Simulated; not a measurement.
# Changing the gap L

Model: sublimation growth of silicon carbide: vapour species, transport through an inert gas, growth rate and heat balance. Computed by a small Python program. Command: `OMP_NUM_THREADS=1 python calculate.py 3120538 3120539 out.jsonl pvt sweep`. One thread of a shared host (Intel(R) Xeon(R) Processor @ 2.30GHz), about 0.01 s of CPU time with the checks.

One-dimensional transport from source to seed; both surfaces are in equilibrium with SiC and carbon. Silicon is in excess in the vapour, so the carbon flux sets the growth. Molar volume of SiC 12.47 cm^3/mol; masses 28.09, 68.18 and 52.11 g/mol for Si, Si2C and SiC2.

Inputs (values chosen for the exercise, of the order of those over SiC in contact with graphite):
```
quantity                         value    unit
A(Si)                            12.79       -
B(Si)                            27550       K
A(Si2C)                          14.85       -
B(Si2C)                          34150       K
A(SiC2)                          15.08       -
B(SiC2)                          34140       K
seed temperature T                2570       K
source less seed temperature        67       K
inert gas pressure p              1300      Pa
diffusivity at 273 K and 1e5 Pa   0.12  cm^2/s
temperature exponent of D         1.64       -
sticking coefficient alpha           1       -
boule length                       1.8      cm
```

Constants: k_B = 1.380649e-23 J/K; u = 1.6605390666e-27 kg; N_A = 6.02214076e+23 1/mol.

Method:
- log10(p_i/Pa) = A_i - B_i/T.
- D = D0 (T_m/273)^n (1e5/p) at the mean temperature T_m. Flux of species i: J_i = (p_source - p_seed)/(R_d + R_i), R_d = k_B T_m L/D, R_i = 2 sqrt(2 pi m_i k_B T_m)/alpha for the two surfaces. Growth rate = (J_Si2C + 2 J_SiC2) V_m/N_A.
- Excess silicon = (J_Si + 2 J_Si2C + J_SiC2)/(J_Si2C + 2 J_SiC2) - 1.

One run for each value:
```
gap L (cm)  growth rate (mm/h)  R_d/R_i for SiC2
0.05                     18.37               1.7
0.11                     10.49               3.8
0.23                      5.65               7.9
0.48                      2.88              16.6
1.00                      1.42              34.5
2.20                      0.66              75.9
4.70                      0.31             162.1
10.00                     0.15             344.9
```

Over the rows, growth rate (mm/h) falls from 18.4 to 0.146 (exponent d ln y / d ln x -0.71 between the first rows and -1.00 between the last); R_d/R_i for SiC2 rises from 1.72 to 345 (exponent d ln y / d ln x about 1.0 throughout). At the high end the exponent of growth rate is -1.00, close to -1: diffusion through the gas.

Caution (rows 0.0500, 0.110, 0.230): rates of several mm/h are above those at which good crystals are usually grown; heat removal and polytype stability then limit.
